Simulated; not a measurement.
# p-channel MOS with a buried SiGe layer: buried and surface channels, step by step

A small program, `OMP_NUM_THREADS=1 python calculate.py 2042007 2042008 out.jsonl`; Intel Xeon 2.30GHz, shared host, one thread, about 0.02 s. Printed values are rounded.

Gate, insulator, undoped silicon cap (tc), undoped SiGe layer (tw), n-type body with full ionisation. One permittivity for all semiconductor layers. u is the upward band bending at the top of the SiGe layer, where the buried holes p2 sit as a sheet; the surface holes p1 sit at the insulator. Each sheet is one two-dimensional band: p = D Vt ln(1 + exp(eta)), D = m m0 q/(pi hbar^2). E0 = Eg - Vt ln(Nc/Nd) is the height of the Fermi level above the valence edge in the neutral body. Cox = eps0 eox/tox.

Values chosen for this exercise; band and dielectric values close to those of silicon:
- T = 300 K (temperature)
- Eg = 1.14 eV (band gap)
- eps_r = 11.6 (relative permittivity)
- Nc = 2.83e19 cm^-3 (conduction-band density of states at T)
- eox = 3.9 (relative permittivity of the gate insulator (close to silicon dioxide))
- tox = 1.9 nm (insulator thickness)
- Nd = 2.4e17 cm^-3 (donor density of the body below the channel)
- Vfb = 0.43 V (flat-band voltage)
- x = 0.6 (germanium fraction of the buried layer)
- kv = 0.83 eV (valence-band offset per unit of x)
- tc = 2.2 nm (silicon cap thickness)
- tw = 5.4 nm (thickness of the SiGe layer)
- m1 = 0.55 m0 (density-of-states mass of holes at the surface)
- m2 = 0.36 m0 (density-of-states mass of holes in the SiGe)
- u1 = 83 cm^2/(V s) (hole mobility at the surface)
- u2 = 190 cm^2/(V s) (hole mobility in the SiGe)
- Eq = 0.03 eV (quantisation energy, taken equal in both channels)
- Vg = -0.64 V (gate voltage)

Constants: q = 1.602176634e-19 C, kB = 1.380649e-23 J/K, hbar = 1.054571817e-34 J s, m0 = 9.1093837015e-31 kg, Vt = kB T/q, eps0 = 8.8541878128e-14 F/cm where lengths are in cm. Results are converted to the units shown.

Range of the model: Fixed quantisation energies and sheet charges are rough: real levels rise with the field, and thin caps let the two channels merge.

## Starting value

u = 0.53 V.

u at the start = 0.53 V

## Iteration 1: new u

Depletion below the SiGe: u - Vt = q Nd W^2/(2 eps0 eps_r) + q Nd W tw/(eps0 eps_r); N_dep = Nd W; eta2 = (u + kv x - Eq - E0)/Vt; us = u + q (N_dep + p2) tc/(eps0 eps_r); eta1 = (us - Eq - E0)/Vt; Vg = Vfb - us - q (N_dep + p1 + p2)/Cox. Newton step u(new) = u - (Vg(u) - Vg)/s, s = dVg/du by central differences over 1e-6 V.

W = 46.7765 nm
N_dep = 1.12264e12 cm^-2
p2 = 1.53825e12 cm^-2
us = 0.621317 V
p1 = 4.24485e5 cm^-2
Vg(u) = -0.425889 V
s = -7.16896
u after iteration 1 = 0.559866 V

## Iteration 2: new u

As before.

W = 48.2837 nm
N_dep = 1.15881e12 cm^-2
p2 = 3.62557e12 cm^-2
us = 0.724058 V
p1 = 2.25858e7 cm^-2
Vg(u) = -0.715830 V
s = -12.3164
u after iteration 2 = 0.553709 V

## Course of the iteration

Stop when the step is below 1e-10 V, or after 40 iterations.

Course of the iteration:
```
iteration	u before the step (V)	step (V)
1	0.53	0.0299
2	0.559866	-6.16e-3
3	0.553709	-2.91e-4
4	0.553419	-6.65e-7
5	0.553418	-3.49e-12
```

Converged in 5 iterations.

## Hole sheets and mean mobility

converged u = 0.553418 V

Depletion below the SiGe: u - Vt = q Nd W^2/(2 eps0 eps_r) + q Nd W tw/(eps0 eps_r); N_dep = Nd W; eta2 = (u + kv x - Eq - E0)/Vt; us = u + q (N_dep + p2) tc/(eps0 eps_r); eta1 = (us - Eq - E0)/Vt; Vg = Vfb - us - q (N_dep + p1 + p2)/Cox. Share p2/(p1 + p2); mean mobility (u1 p1 + u2 p2)/(p1 + p2); field in the cap q (N_dep + p2)/(eps0 eps_r).

p2 = 3.06679e12 cm^-2
p1 = 8.29688e6 cm^-2
share in the SiGe = 99.9997 %
mean mobility = 190.000 cm^2/(V s)
field in the cap = 0.657958 MV/cm
drop across the cap = 0.144751 V

The drop across the cap is 0.291 of the offset kv x = 0.498 eV, so the surface is the shallower well for holes.
